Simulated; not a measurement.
Heavy doping: band filling, gap narrowing, band tails and the effective intrinsic density: one step, computed by a small program. Command: `OMP_NUM_THREADS=1 python calculate.py 3014194 3014195 out.jsonl gapnarrow walk`. One thread of a shared host (Intel(R) Xeon(R) Processor @ 2.30GHz), about 0.01 s of CPU time with the checks.

An n-type crystal above its Mott density, with all dopants ionised: n = N_D - N_A, ionised centres N_I = N_D + N_A. Valleys are taken as spherical with mass m_e.

Problem. Screening, narrowing and potential fluctuations. Screening: q^2 = (e/(eps eps_0)) dn/dE_F. Exchange lowers the conduction band by (1/pi) k_F e^2/(4 pi eps_0 eps) (T = 0 Hartree-Fock at k_F, taken as a rigid shift). Screening raises the valence band by (q/2) e^2/(4 pi eps_0 eps) (static Coulomb hole). The narrowing is the sum; electron correlation and carrier-ion shifts are left out. Root-mean-square potential of randomly placed ions: V_rms = (e^2/(4 pi eps_0 eps)) sqrt(2 pi N_I/q).

Inputs (values chosen for the exercise, modelled on 4H-SiC):
```
quantity                      value   unit
valleys M_c                       3      -
dielectric constant eps        9.56      -
donor density N_D           5.3e+19  cm^-3
compensation ratio N_A/N_D      0.1      -
temperature T                    77      K
```

Conduction band: parabolic.

n = 4.77e+19 cm^-3

dn/dE_F = 1.181993e+21 cm^-3/eV

Constants: e = 1.602176634e-19 C; eps_0 = 8.8541878128e-12 F/m; e^2/(4 pi eps_0) = 14.39964548 eV angstrom; k_B = 8.617333262e-05 eV/K.

Give: screening length 1/q; exchange term; Coulomb-hole term; gap narrowing; V_rms.

Solution.

screening length 1/q = 6.686 angstrom

exchange term = 37.30 meV

Coulomb-hole term = 112.6 meV

gap narrowing = 149.9 meV

V_rms = 74.54 meV

Caution: V_rms exceeds both E_F and k_B T, so band tails reshape the edge. Caution: the screening length is well below a*, where static Thomas-Fermi screening overstates the Coulomb hole. Caution: r_s is above 1.2, where these high-density terms are rough.
